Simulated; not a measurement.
# Interface traps by the conductance method, a continuum of levels: several studies

MOS capacitor on an n-type substrate; psi is the band bending, negative in depletion; only majority carriers are counted. The traps exchange electrons with the conduction band; their admittance lies in parallel with Cd, and that pair in series with Cox and Rs. w = 2 pi f.

Values chosen for this exercise; band and dielectric values close to those of gallium nitride: temperature T = 300 K; relative permittivity eps_r = 9.65; donor density Nd = 7.4e16 cm^-3; equivalent oxide thickness EOT = 9.2 nm; band bending psi ps = -0.136 V; capture cross-section for electrons sn = 8.3e-16 cm^2; thermal velocity vth = 2.6e7 cm/s; interface trap density Dit = 2.9e11 cm^-2 eV^-1; series resistance times area Rs = 0.011 ohm cm^2.

Constants: q = 1.602176634e-19 C, kB = 1.380649e-23 J/K, Vt = kB T/q, eps0 = 8.8541878128e-14 F/cm where lengths are in cm. Results are converted to the units shown.

Each table varies one quantity; the others keep the values above.

## Sensitivity to the trap density

At the peak frequency, f = 2.6130e6 Hz. Cox = 3.9 eps0/EOT, LD = sqrt(eps0 eps_r Vt/(q Nd)), u = psi/Vt, Cd = (eps0 eps_r/(sqrt(2) LD)) |exp(u) - 1|/sqrt(exp(u) - u - 1); ns = Nd exp(u); tau = 1/(sn vth ns), Cit = q Dit (Dit per eV). With x = w tau: Gp/w = Cit ln(1 + x^2)/(2 x), Cp = Cd + Cit arctan(x)/x. Z = Rs + 1/(i w Cox) + 1/(Gp + i w Cp); the bridge reads 1/Z = Gm + i w Cm. Ignoring Rs: Gp/w = w Cox^2 Gm/[Gm^2 + w^2 (Cox - Cm)^2].

Sensitivity to the trap density:

| Dit (cm^-2 eV^-1) | Cit/Cox | Gp/w (nF/cm^2) | Cm (nF/cm^2) | Gm/w (nF/cm^2) |
|---|---|---|---|---|
| 1.2e10 | 0.0051223 | 0.77360 | 136.30 | 3.6710 |
| 3.5e10 | 0.014940 | 2.2563 | 137.10 | 4.3053 |
| 1e11 | 0.042686 | 6.4467 | 139.35 | 6.0538 |
| 2.9e11 | 0.12379 | 18.695 | 145.79 | 10.808 |
| 8.3e11 | 0.35429 | 53.508 | 162.96 | 21.820 |
| 2.4e12 | 1.0245 | 154.72 | 203.44 | 39.952 |
| 6.9e12 | 2.9453 | 444.82 | 268.07 | 50.855 |

Gp/w is proportional to Dit, while the reading Gm/w rises from 3.67 to 50.9 nF/cm^2, as Dit^(0.15) between the first two rows and Dit^(0.23) between the last two. Once Cit exceeds Cox the oxide limits the signal, and the extraction rests on the small difference Cox - Cm.

## Admittance against frequency

Same model as above.

Result of one run:

| f (Hz) | x | Gp/w (nF/cm^2) | Cp (nF/cm^2) | Cm (nF/cm^2) | Gm/w (nF/cm^2) | extracted Gp/w (nF/cm^2) |
|---|---|---|---|---|---|---|
| 7.9e7 | 59.87 | 3.176 | 214.4 | 86.96 | 65.62 | 105.7 |

What becomes of these results when the signal frequency f is changed from 7.9e7 to 44000 Hz, all else the same?

Result of the changed run:

| f (Hz) | x | Gp/w (nF/cm^2) | Cp (nF/cm^2) | Cm (nF/cm^2) | Gm/w (nF/cm^2) | extracted Gp/w (nF/cm^2) |
|---|---|---|---|---|---|---|
| 44000 | 0.03335 | 0.7743 | 259.6 | 153.5 | 0.3422 | 0.9793 |

The whole series:

| f (Hz) | x | Gp/w (nF/cm^2) | Cp (nF/cm^2) | Cm (nF/cm^2) | Gm/w (nF/cm^2) | extracted Gp/w (nF/cm^2) |
|---|---|---|---|---|---|---|
| 44000 | 0.03335 | 0.7743 | 259.6 | 153.5 | 0.3422 | 0.9793 |
| 1e5 | 0.07579 | 1.756 | 259.6 | 153.5 | 0.7763 | 2.221 |
| 2.3e5 | 0.1743 | 3.989 | 259.2 | 153.3 | 1.769 | 5.057 |
| 5.4e5 | 0.4093 | 8.790 | 257.3 | 152.7 | 3.963 | 11.26 |
| 1.2e6 | 0.9094 | 15.40 | 250.9 | 150.4 | 7.401 | 20.58 |
| 2.8e6 | 2.122 | 18.67 | 237.9 | 145.3 | 11.07 | 29.42 |
| 6.5e6 | 4.926 | 15.23 | 226.1 | 140.0 | 14.77 | 37.41 |
| 1.5e7 | 11.37 | 9.951 | 219.3 | 134.6 | 23.19 | 55.85 |
| 3.4e7 | 25.77 | 5.860 | 216.0 | 123.0 | 41.75 | 89.89 |
| 7.9e7 | 59.87 | 3.176 | 214.4 | 86.96 | 65.62 | 105.7 |

Gp/w goes from 0.774 through a maximum of 18.7 (at f = 2.8e6 Hz among the rows listed) to 3.18 nF/cm^2; the exact peak is 18.7 nF/cm^2 at 2.61e6 Hz. Cp falls from 260 towards Cd = 213 nF/cm^2 as the traps cease to follow. Among the rows the measured Gm/w is largest at 7.9e7 Hz. In the last row the extracted value is 33.3 times the true one: the loss in Rs grows with frequency and passes for traps.

## The peak against band bending

The peak lies at x = 1.9803 with Gp/w = 0.40237 Cit. Dit and sn are taken as constant. The last column is the peak Gm/w reading at that frequency, Z = Rs + 1/(i w Cox) + 1/(Gp + i w Cp); the bridge reads 1/Z = Gm + i w Cm.

The peak against band bending:

| ps (V) | tau (s) | peak frequency (Hz) | Cd (nF/cm^2) | Gm/w there (nF/cm^2) |
|---|---|---|---|---|
| -0.052 | 4.6804e-9 | 6.7340e7 | 358.28 | 94.601 |
| -0.09 | 2.0354e-8 | 1.5485e7 | 270.68 | 33.808 |
| -0.129 | 9.2007e-8 | 3.4255e6 | 219.90 | 12.015 |
| -0.168 | 4.1590e-7 | 7.5781e5 | 188.46 | 8.5410 |
| -0.207 | 1.8800e-6 | 1.6764e5 | 167.16 | 8.3323 |
| -0.246 | 8.4984e-6 | 37087 | 151.67 | 8.6433 |
| -0.284 | 3.6958e-5 | 8527.9 | 140.07 | 8.9862 |
| -0.323 | 1.6706e-4 | 1886.6 | 130.56 | 9.3037 |
| -0.362 | 7.5518e-4 | 417.35 | 122.75 | 9.5813 |

The peak frequency falls from 6.73e7 to 417 Hz, a decade for every 59.5 mV of band bending, since ns falls as exp(psi/Vt). A bridge working from 100 Hz to 1 MHz sees the peak in 6 of these 9 rows, a window of 0.238 eV. The height of Gp/w stays at 18.7 nF/cm^2, while the reading Gm/w goes from 94.6 through a minimum of 8.33 (at ps = -0.207 V among the rows listed) to 9.58 nF/cm^2. Rs adds its own loss at the high peak frequencies: in the first row the reading is 20.7 times the 4.56 nF/cm^2 of a rerun with Rs = 0.

Computed by a small program: `OMP_NUM_THREADS=1 python calculate.py 2030020 2030021 out.jsonl`, one thread of a shared Intel Xeon 2.30GHz, about 0.01 s for the whole run.
